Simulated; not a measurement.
Which current rules in forward bias: trap-assisted generation and recombination current of an abrupt junction. Computed by a small Python program. Command: `OMP_NUM_THREADS=1 python calculate.py 3012357 3012358 out.jsonl junctionleak walk`. One thread of a shared host (Intel(R) Xeon(R) Processor @ 2.30GHz), about 0.01 s of CPU time with the checks.

Depletion approximation, flat quasi-Fermi levels across the depleted layer, long neutral regions with minority lifetimes tau_n and tau_p, full ionisation and Boltzmann statistics. Voltages in exponents stand for e V.

Inputs (values chosen for the exercise, with bands and screening modelled on GaP): gap E_g = 2.28 eV; electron mass m_e = 0.484 m_0; valleys M_c = 3; hole mass m_h = 0.808 m_0; dielectric constant eps = 11.5; acceptor density N_A = 7.3e+17 cm^-3; donor density N_D = 2e+17 cm^-3; capture time tau_n = 9e-05 s; capture time tau_p = 1.3e-08 s; trap level E_t - E_i = 0 eV; electron diffusion coefficient D_n = 5.9 cm^2/s; hole diffusion coefficient D_p = 2.4 cm^2/s; temperature T = 250 K; tunnelling mass m_t = 0.34 m_0.

Field enhancement: Hurkx tunnelling factor.

Constants: k_B = 8.617333262e-05 eV/K; m_0 = 9.1093837015e-31 kg; k_B = 1.380649e-23 J/K; h = 6.62607015e-34 J s; e = 1.602176634e-19 C; eps_0 = 8.8541878128e-12 F/m; hbar = 1.054571817e-34 J s.

Method:
- N_c = 2 M_c (2 pi m_e k_B T/h^2)^(3/2) and N_v = 2 (2 pi m_h k_B T/h^2)^(3/2), masses in units of m_0.
- n_i = sqrt(N_c N_v) exp(-E_g/2 k_B T); V_bi = (k_B T/e) ln(N_A N_D/n_i^2); diffusion saturation current J_d0 = e n_i^2 [sqrt(D_n/tau_n)/N_A + sqrt(D_p/tau_p)/N_D].
- W = sqrt(2 eps eps_0 (V_bi - V)(1/N_A + 1/N_D)/e), x_p = W N_D/(N_A + N_D), x_n = W - x_p, peak field F_m = 2 (V_bi - V)/W; reverse bias means V = -V_r.
- Both capture times are divided by 1 + Gamma, Gamma = 2 sqrt(3 pi) (F/F_G) exp((F/F_G)^2), F_G = sqrt(24 m_t (k_B T)^3)/(e hbar) (the low-field Hurkx form), F being the local field, linear in x from 0 at the edges to F_m.
- Potential from the p edge: phi = (V_bi - V) x^2/(x_p W) on the p side and (V_bi - V)[1 - (W - x)^2/(x_n W)] on the n side; p = N_A exp(-phi/k_B T), n = n_i^2 exp(V/k_B T)/p; U = (n p - n_i^2)/[tau_p (n + n_i exp(dE/k_B T)) + tau_n (p + n_i exp(-dE/k_B T))], dE = E_t - E_i, n1 = n_i exp(dE/k_B T), p1 = n_i exp(-dE/k_B T); J_t = e int U dx by the trapezoid rule on 400 intervals on each side.
- J_d = J_d0 (exp(V/k_B T) - 1). Ideality n = (e/k_B T) dV/d ln J, central difference of 1 mV. The rows stop just below the bias where n = 0.1 p or tau_p n = 0.1 tau_n p at the p edge, or the like at the n edge.

k_B T = 0.0215433 eV

n_i = 1.70673e-04 cm^-3

J_d0 = 3.18699e-40 A/cm^2

Forward characteristic:
```
V (V)  J_t (A/cm^2)  J_d (A/cm^2)  ideality of J_t  ideality of the sum
0.37     1.5516e-19    9.1675e-33           2.0084               2.0084
0.58     1.9552e-17    1.5692e-28           2.0166               2.0166
0.79     2.4632e-15    2.6858e-24           2.0144               2.0144
1.00     3.1240e-13    4.5972e-20           2.0110               2.0110
1.21     4.0057e-11    7.8688e-16           2.0050               2.0050
1.42     5.2434e-09    1.3469e-11           1.9928               1.9877
1.63     7.2431e-07    2.3053e-07           1.9547               1.5885
1.85     1.4736e-04    6.2768e-03           2.0707               1.0120
```

Diffusion overtakes recombination between 1.63 and 1.85 V, and the ideality of the sum goes from 2.01 to 1.01, with a maximum of 2.02 at 0.58 V. The ideality of J_t alone lies between 1.95 and 2.07.

Extremes, crossings and ranges named in words are read from the listed rows.
